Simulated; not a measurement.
Inside a calculation. Model: time-domain thermoreflectance: layered heat flow under a modulated pulse train, and what the signal ratio measures. Computed by a small Python program that keeps every step. Command: `OMP_NUM_THREADS=1 python calculate.py 3112509 3112510 out.jsonl tdtr walk`. One thread of a shared host (Intel(R) Xeon(R) Processor @ 2.30GHz), about 0.2 s of CPU time with the checks. Intermediate numbers are printed to about 5 digits and carried at full precision; extremes and crossings named in words are read from the listed rows.

Pulses repeat at 80 MHz; heat is laid down at the surface, all layers are isotropic, and the film is in perfect contact with the substrate.

Inputs (values chosen for the exercise, modelled on aluminium on GaAs): metal thickness d = 74 nm; metal conductivity = 180 W/(m K); metal heat capacity = 2.42 MJ/(m^3 K); boundary conductance G under the metal = 90 MW/(m^2 K); film thickness = 130 nm; film conductivity = 2 W/(m K); film heat capacity = 2.3 MJ/(m^3 K); substrate conductivity kappa = 46.7 W/(m K); substrate heat capacity C = 1.77 MJ/(m^3 K); modulation frequency f = 5 MHz; spot radius w (1/e^2, pump and probe) = 19 micrometre; delay t = 260 ps.

Stack: metal, film, substrate.

## Length and time scales

Penetration depth sqrt(kappa/(pi f C)); effusivity sqrt(kappa C); cooling time of the metal d C_m/G; Kapitza length kappa/G.

penetration depth = 1.2960 micrometre

effusivity = 9091.7 W s^(1/2)/(m^2 K)

cooling time of the metal = 1989.8 ps

Kapitza length = 518.89 nm

depth over spot radius = 0.068212

## Impedance at k = 0 and the modulation frequency

For radial wave number k and angular frequency W each layer has u = sqrt(4 pi^2 k^2 + i W C/kappa) and gamma = kappa u. Surface impedance from below: Z = 1/gamma for the substrate; a layer of thickness L maps Z to (Z + tanh(u L)/gamma)/(1 + gamma Z tanh(u L)); a boundary adds 1/G. Take k = 0 and W = 2 pi f.

Z of the substrate = 13.876-13.876i m^2 K/GW

Z at the surface = 49.364-42.354i m^2 K/GW

## Response at the modulation frequency

Response per absorbed watt H(W) = 2 pi int_0^(2/w) Z(k, W) exp(-pi^2 k^2 w^2) k dk by 20 Gauss-Legendre points.

H(2 pi f) = 0.043470-0.036831i K/mW

phase of H(2 pi f) = -40.274 degrees

## Signal at one delay

Signal: X + iY = sum_(m = -M..M) H(2 pi (f + m f_r)) exp(i 2 pi m f_r t) exp(-pi (m/M)^2 x 4), f_r = 80 MHz, M = 4000, with H(-W) the complex conjugate of H(W); V_in = X, V_out = Y, ratio = -V_in/V_out.

V_in = 0.078907 K/mW

V_out = -0.035712 K/mW

ratio -V_in/V_out = 2.2095

## Ratio and sensitivities against delay

Sensitivity S = ln(ratio'/ratio)/ln(1.01) for a rise of one input by 1 %.

Ratio and sensitivities:
```
t (ps)   ratio  S to kappa     S to G    S to d   S to C     S to w  S to film conductivity
100     2.3114     0.11699   0.058428  -0.88040  0.11750  -0.027445                 0.62731
200     2.2448     0.11747   0.044223  -0.85282  0.11795  -0.027232                 0.61747
400     2.1361     0.11831   0.026352  -0.80709  0.11875  -0.026847                 0.59882
800     1.9692     0.11982   0.007551  -0.73815  0.12019  -0.026191                 0.56651
1500    1.7582     0.12239  -0.005938  -0.65564  0.12266  -0.025296                 0.52242
2500    1.5440     0.12626  -0.011505  -0.58020  0.12640  -0.024386                 0.47717
4000    1.3157     0.13277  -0.011680  -0.51258  0.13274  -0.023553                 0.43130
```

The largest sensitivity in size at 100 ps is to d (-0.88). At 400 ps an error of 3 % in d passes on as 20 % in kappa.

Checks made by the program: steady rise of a bare substrate, 1/(2 sqrt(pi) w kappa), from the same quadrature (relative difference below 1e-10).
